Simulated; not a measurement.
# Photoconductance decay in a wafer: bulk and surface recombination modes, and iron detection by pair splitting, step by step

A worked calculation. Computed by a small Python program that keeps every step. Command: `OMP_NUM_THREADS=1 python calculate.py 3114004 3114005 out.jsonl pcd walk`. One thread of a shared host (Intel(R) Xeon(R) Processor @ 2.30GHz), about 0.01 s of CPU time with the checks. Intermediate numbers are printed to about 5 digits and carried at full precision; extremes and crossings named in words are read from the listed rows.

Both faces of the wafer have the same S; injection is low and all coefficients are constant. x runs from -W/2 to W/2.

Inputs (values chosen for the exercise, modelled on p-type silicon):
```
quantity                                   value         unit
thickness W                                  300   micrometre
diffusivity D                               32.4       cm^2/s
bulk lifetime tau_b without iron              18  microsecond
surface recombination velocity S             3.3         cm/s
absorption coefficient alpha                2500         1/cm
iron density [Fe]                          1e+11       1/cm^3
electron cross section of Fe_i           4.5e-15         cm^2
effective electron cross section of FeB  2.9e-16         cm^2
thermal velocity v_th                    1.1e+07         cm/s
boron density N_A                        3.3e+16       1/cm^3
storage temperature T                        285            K
```

Constants: k_B = 8.617333262e-05 eV/K.

## Newton steps for the first mode

h = S W/(2 D). Solve f(b) = b sin b - h cos b = 0 from b = (pi/2) sqrt(h/(h + pi^2/4)), with f'(b) = (1 + h) sin b + b cos b; four steps.

h = 0.0015278

Steps:
```
step         b  residual f(b)
0     0.039075    -1.6772e-07
1     0.039077              0
2     0.039077              0
3     0.039077              0
4     0.039077              0
```

## Decay rates of the even modes

Even modes cos(a x) obey b tan b = S W/(2 D) with b = a W/2, odd modes sin(a x) obey -b cot b = S W/(2 D); each decays at the rate 1/tau_b + D a^2.

The first four even modes: b, surface rate and decay time:
```
n     b_n  surface rate D a^2 (1/s)  decay time (microsecond)
0  0.0391                2.1989e+02                    17.929
1  3.1421                1.4217e+06                     0.677
2  6.2834                5.6853e+06                     0.174
3  9.4249                1.2791e+07                     0.078
```

## Effective lifetime

tau_eff is the decay time of the first mode. The surface time is 1/(D a^2) of that mode; shortcuts for it are W/(2 S), W^2/(pi^2 D) and their sum, whose error is sum/surface time - 1.

tau_eff = 17.929 microsecond

surface time = 4547.8 microsecond

W/(2 S) = 4545.5 microsecond

W^2/(pi^2 D) = 2.8145 microsecond

error of the sum = 0.010982 %

tau_eff/tau_b = 0.99606

The surfaces are slow against diffusion, so W/(2 S) is the larger part. tau_eff is within 0.39 % of tau_b.

## Weights of the modes

Light from one face makes n(x, 0) proportional to exp(-alpha (x + W/2)). Only even modes carry the thickness average: weight c_n = [sin b/b] int n cos(a x) dx / (int cos^2(a x) dx x mean n), with int exp(-alpha (x + W/2)) cos(a x) dx = [alpha cos b (1 - E) + a sin b (1 + E)]/(alpha^2 + a^2), E = exp(-alpha W), and int cos^2 = W/2 + sin(2 b)/(2 a).

weights c_0 to c_5: 0.99953  0.00031  0.00008  0.00003  0.00002  0.00001

## The decay curve

Mean density = sum_n c_n exp(-t/tau_n) over 60 modes; the local decay time is -1/(d ln n/dt).

Decay:
```
t / (W^2/(pi^2 D))  t (microsecond)  mean density/start  local decay time (microsecond)
0.02                         0.0563             0.99676                          17.581
0.05                         0.1407             0.99201                          17.726
0.10                         0.2814             0.98418                          17.804
0.20                         0.5629             0.96877                          17.860
0.50                         1.4072             0.92412                          17.910
1.00                         2.8145             0.85433                          17.926
2.00                         5.6290             0.73021                          17.929
```

The local decay time goes from 17.6 to 17.9 microsecond against tau_eff = 17.9. Higher modes matter little here.

## Iron from pair splitting

Low-injection rates add: 1/tau = 1/tau_eff + v_th sigma [Fe], with sigma of FeB before and of Fe_i after the pairs are split; [Fe] = C (1/tau_after - 1/tau_before), C = 1/(v_th (sigma_i - sigma_FeB)); a 1 % change needs about [Fe] = 0.01 C/tau_eff. The value for FeB is an effective one that includes re-emission from its level.

lifetime with pairs = 17.827 microsecond

lifetime after splitting = 16.468 microsecond

factor C = 2.1594e+13 microsecond/cm^3

drop of the lifetime = 7.6261 %

[Fe] for a 1 % change at this tau_eff = 1.2044e+10 1/cm^3

The other recombination paths cancel in the difference of rates, but they set how large the change is: 7.6 % asks for a careful measurement.

## Pairs form again

Association time tau_a = 5.7e5 (T/N_A) exp(0.66 eV/(k_B T)) s with T in K and N_A in 1/cm^3 (an empirical form); the unpaired share is exp(-t/tau_a).

tau_a = 38.470 min

time until 5 % have paired = 118.39 s

time until 99 % have paired = 2.9527 h

Checks made by the program: Newton steps against bracketing (relative difference 2e-09); sum of 400 weights (relative difference 2e-10).
